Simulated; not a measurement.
Short-period [001] superlattice in sp3s* tight binding: sweeps and comparisons. A value that a table varies takes the place of the one given here.

Planes alternate anion, cation along [001], a/4 apart; at zero in-plane momentum s, pz, s* form one block. All levels of A are shifted so that its Ev (lower root of [[Epa, Vxx], [Vxx, Epc]]) is 0, and those of B so that its Ev is -dEv. A monolayer is an anion plane and the cation plane above it; an anion between unlike cations takes the mean of the two anion levels; each bond takes the couplings of its cation. Block from an anion to the cation above: U with Vss/2 (s,s), Vsapc/2 (s,z), -Vscpa/2 (z,s), Vxx/2 (z,z), Vxapc/2 (s*,z), -Vpaxc/2 (z,s*); to the cation below: the same with the s-z and s*-z signs reversed. The cell of n + m monolayers is closed with the phase exp(2 pi i q). No spin-orbit coupling. In this block 2 (n + m) levels are filled.

For the two lowest empty levels at q = 0: energy, share of the cation weight on A, and Gamma character, the share of the cation amplitudes with Fourier index |j|/(n + m) < 1/4 along the stack (near 1: Gamma-like, near 0: folded from X).

Parameters, chosen for this exercise (A near a published set for InP, B for GaP; the strain from their mismatch of about 7 % is left out; not measured data): pA = (-8.546, 0.874, -1.483, 4.045, 8.273, 7.051, -5.354, 1.879, 4.234, 2.225, 5.578, 3.466, 4.473) eV (order Esa, Epa, Esc, Epc, Exa, Exc, Vss, Vxx, Vxy, Vsapc, Vscpa, Vxapc, Vpaxc); pB = (-8.099, 1.124, -2.192, 4.109, 8.503, 7.206, -7.488, 2.155, 5.146, 4.28, 6.332, 4.643, 5.086) eV (the same for B); dEv = 0.33 eV (valence offset: Ev(B) lies this far below Ev(A)); a = 5.87 angstrom (lattice constant, taken common; strain is left out); nw = 15 (monolayers of A); n2 = 10 (monolayers of A); m2 = 8 (monolayers of B).

## Equal layers of growing thickness

n = m.

Lowest empty levels:
```
n = m  layer (angstrom)  E1 (eV)  on A  Gamma  E2 (eV)  on A  Gamma
2                   5.9   1.8477  0.73   0.91   2.1738  0.38   0.00
3                   8.8   1.8081  0.78   0.99   2.1420  0.22   0.00
4                  11.7   1.7615  0.83   0.99   2.1136  0.13   0.00
6                  17.6   1.6728  0.91   0.99   2.0771  0.05   0.00
8                  23.5   1.6047  0.94   1.00   2.0325  0.89   0.98
10                 29.4   1.5567  0.96   1.00   1.8991  0.92   0.99
12                 35.2   1.5230  0.98   1.00   1.8045  0.94   0.99
14                 41.1   1.4987  0.98   1.00   1.7344  0.95   1.00
18                 52.8   1.4673  0.99   1.00   1.6391  0.97   1.00
```

How do the results move?

The lowest level is Gamma-like on all rows: the X levels of both layers lie too high to be reached. At n = 18 the lowest level lies 0.069 eV above the lowest bulk edge of the two crystals, with 99 % of its cation weight on A.

## Miniband width against barrier thickness

nw monolayers of A and m of B; lowest empty level at q = 0 and q = 1/2. The decay constant is ln(width(4)/width(6)) over two monolayers, each a/2 thick.

Lowest miniband:
```
m  E(q = 0) (eV)  E(q = 1/2) (eV)  width (meV)  Gamma character
1         1.4404           1.5225       82.110             1.00
2         1.4616           1.5110       49.447             1.00
3         1.4732           1.5031       29.876             1.00
4         1.4797           1.4978       18.110             1.00
5         1.4835           1.4945       10.990             1.00
6         1.4858           1.4925        6.669             1.00
8         1.4879           1.4904        2.457             1.00
```

decay constant = 0.1702 1/angstrom

What does this show, and why?

The width falls from 82.1 to 2.46 meV, as exp(-kappa d) with kappa = 0.170 1/angstrom, which stands for the decay constant of the barrier at this energy: each monolayer costs a factor 1.65. The level at q = 0 rises by 48 meV towards that of a single well.

## What each change does

A cell with n = n2 and m = m2. Each row changes one parameter from the base and keeps the others.

Results:
```
case           E1 (eV)  A share 1  Gamma 1  E2 (eV)  A share 2  Gamma 2
base            1.5550       0.96     1.00   1.9027       0.92     0.99
n2 = 12         1.5213       0.97     1.00   1.8083       0.94     0.99
m2 = 10         1.5567       0.96     1.00   1.8991       0.92     0.99
dEv = 0.43 eV   1.5492       0.96     1.00   1.8917       0.91     0.99
```

What does this show?

The largest shifts from the base row, up to three for each result and ties (the steps differ in size, so this ranks the rows, not the parameters). E1 (eV): n2 -0.0337, dEv -0.0058, m2 +0.0017. A share 1: n2 +0.01; unchanged at the printed digits by m2 and dEv. Gamma 1: unchanged at the printed digits by n2, m2 and dEv. E2 (eV): n2 -0.0944, dEv -0.0110, m2 -0.0036. A share 2: n2 +0.02, dEv -0.01; unchanged at the printed digits by m2. Gamma 2: unchanged at the printed digits by n2, m2 and dEv.

(a small program, `OMP_NUM_THREADS=1 python calculate.py 1450815 1450816 out.jsonl`, Intel(R) Xeon(R) Processor @ 2.30GHz, 1 thread, shared host, about 0.4 s.)
